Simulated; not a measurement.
# Changing the HCl per H2 in the feed y_h

Model: gas equilibrium in the Si-H-Cl system over solid silicon: deposition, etching and selectivity. Computed by a small Python program. Command: `OMP_NUM_THREADS=1 python calculate.py 3028534 3028535 out.jsonl sicl sweep`. One thread of a shared host (Intel(R) Xeon(R) Processor @ 2.30GHz), about 0.4 s of CPU time with the checks.

Ideal gas over pure silicon; species H2, HCl, SiCl4, SiHCl3, SiH2Cl2, SiCl2; Cl2 and SiH4 are negligible. Pressures in bar.

Inputs (values chosen for the exercise, modelled on the Si-H-Cl system):
```
quantity                       value  unit
temperature T                   1180     K
pressure p                       0.1   bar
source per H2 in the feed y_s  0.001     -
start: log10 p(HCl)/bar         -1.5     -
largest number of steps           60     -
```

Silicon source: SiHCl3.

dH of formation from Si, H2, Cl2 (kJ/mol): HCl -94.93, SiCl4 -661, SiHCl3 -497.9, SiH2Cl2 -326.1, SiCl2 -170.5

dS of formation (J/(mol K)): HCl 5.89, SiCl4 -125, SiHCl3 -103, SiH2Cl2 -93.9, SiCl2 35.1

Constants: R = 8.314462618 J/(mol K).

Method:
- Per H2: Cl = 3 y_s + y_h, H = 2 + 1 y_s + y_h, Si = y_s. Cl/H is conserved; Si/Cl is not.
- K_i = exp[-(dH_i - T dS_i)/(R T)]. Eliminating Cl2 with HCl, a species SiH_a Cl_c has p = K_i K_HCl^(-c) p(HCl)^c p(H2)^((a - c)/2) =: Q_i p(HCl)^c p(H2)^((a - c)/2).
- Two unknowns: for a trial p(HCl), p(H2) follows from the sum of pressures = p; the residual is r = log10[(sum c p)/(2 p(H2) + sum a p)] - log10(Cl/H), the sums running over all species with c chlorine and a hydrogen atoms, HCl included.
- Newton steps in log10 p(HCl) with a backward difference of 1e-6; where no p(H2) fits (a dash) the trial is lowered by 0.5 and later steps stay below it, by halving; the larger root for p(H2) is taken; stop at |r| < 1e-10.
- (Si/Cl) in equilibrium = sum of silicon species/(sum c p). Yield = 1 - (Si/Cl)eq/(Si/Cl)feed: positive for deposition, negative for etching. The feed is at the boundary when y_s/(Cl per H2) equals the equilibrium ratio.

One run for each value:
```
HCl per H2 in the feed y_h  equilibrium yield  Si/Cl in equilibrium  Si/Cl in the feed  share of chlorine as HCl
0.00020                                0.9696               0.00950            0.31250                   0.97942
0.00039                                0.9657               0.01013            0.29499                   0.97795
0.00075                                0.9575               0.01134            0.26667                   0.97509
0.00150                                0.9372               0.01395            0.22222                   0.96883
0.00280                                0.8916               0.01869            0.17241                   0.95704
0.01100                                0.2755               0.05175            0.07143                   0.86471
0.02100                               -1.1165               0.08819            0.04167                   0.74972
0.04000                               -4.7621               0.13400            0.02326                   0.59154
```

Give the missing row, HCl per H2 in the feed y_h = 0.00550.

Computed row:
```
HCl per H2 in the feed y_h  equilibrium yield  Si/Cl in equilibrium  Si/Cl in the feed  share of chlorine as HCl
0.00550                                0.7514               0.02925            0.11765                   0.92926
```

Interpolating between the two neighbouring rows (the first column on a logarithmic scale, the others too where they are positive) misses most in equilibrium yield, by 34 %. Over the rows, equilibrium yield falls from 0.970 to -4.76; Si/Cl in equilibrium rises from 0.00950 to 0.134 (exponent d ln y / d ln x 0.096 between the first rows and 0.65 between the last); Si/Cl in the feed falls from 0.312 to 0.0233 (exponent d ln y / d ln x -0.086 between the first rows and -0.91 between the last). Added HCl lowers Si/Cl of the feed, which meets that of the equilibrium between y_h = 0.011 and 0.021, the boundary between growth and etching.
